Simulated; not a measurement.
Changing the time t: diffusion-limited precipitation (Ham) of oxygen in silicon, with curvature and internal gettering. Computed by a small Python program. Command: `OMP_NUM_THREADS=1 python calculate.py 3024194 3024195 out.jsonl oxyprecip sweep`. One thread of a shared host (Intel(R) Xeon(R) Processor @ 2.30GHz), about 0.02 s of CPU time with the checks.

N equal spheres grow from a supersaturated solution; each draws the steady flux of an isolated sphere, and the matrix concentration C falls as they grow.

Inputs (values chosen for the exercise, modelled on interstitial oxygen and iron in Czochralski silicon): oxygen concentration C0 = 6.9e+17 1/cm^3; solubility prefactor = 1e+23 1/cm^3; solubility energy = 1.52 eV; diffusion prefactor = 0.14 cm^2/s; diffusion energy = 2.53 eV; oxygen density in the precipitate C_p = 4.6e+22 1/cm^3; interface energy gamma = 0.55 J/m^2; precipitate density N = 2.1e+10 1/cm^3; starting radius r0 = 3.1 nm; temperature T = 800 C.

Constants: k_B = 8.617333262e-05 eV/K; k_B = 1.380649e-23 J/K.

Method:
- C* and D are prefactor x exp(-energy/(k_B T)); S = C0/C*; capillary length l = 2 gamma/(C_p k_B T); critical radius r_c = l/ln S (strain ignored).
- Temperatures in kelvin are T(C) + 273.15.
- dr/dt = D (C - C* exp(l/r))/(C_p r), C = C0 - (4 pi/3) N C_p (r^3 - r0^3), integrated adaptively (tolerance 1e-10); oxygen precipitated = C0 - C, its share of the excess = (C0 - C)/(C0 - C*).

One run for each value:
```
time t (h)  radius r (nm)  oxygen precipitated (1/cm^3)  share of the excess precipitated
0.1                 3.131                    3.6898e+12                        5.4045e-06
0.3                 3.193                    1.1181e+13                        1.6376e-05
1                   3.400                    3.8531e+13                        5.6437e-05
3                   3.933                    1.2564e+14                        1.8402e-04
10                  5.400                    5.1660e+14                        7.5667e-04
30                  8.263                    2.1625e+15                        3.1675e-03
100                14.294                    1.1697e+16                        1.7132e-02
300                24.050                    5.6165e+16                        8.2265e-02
1000               40.386                    2.6643e+17                        3.9024e-01
```

Describe the trends.

Over the rows, radius r (nm) rises from 3.13 to 40.4 (exponent d ln y / d ln x 0.018 between the first rows and 0.43 between the last); oxygen precipitated (1/cm^3) rises from 3.69e12 to 2.66e17 (exponent d ln y / d ln x 1.0 between the first rows and 1.3 between the last); share of the excess precipitated rises from 5.40e-6 to 0.390 (exponent d ln y / d ln x 1.0 between the first rows and 1.3 between the last).
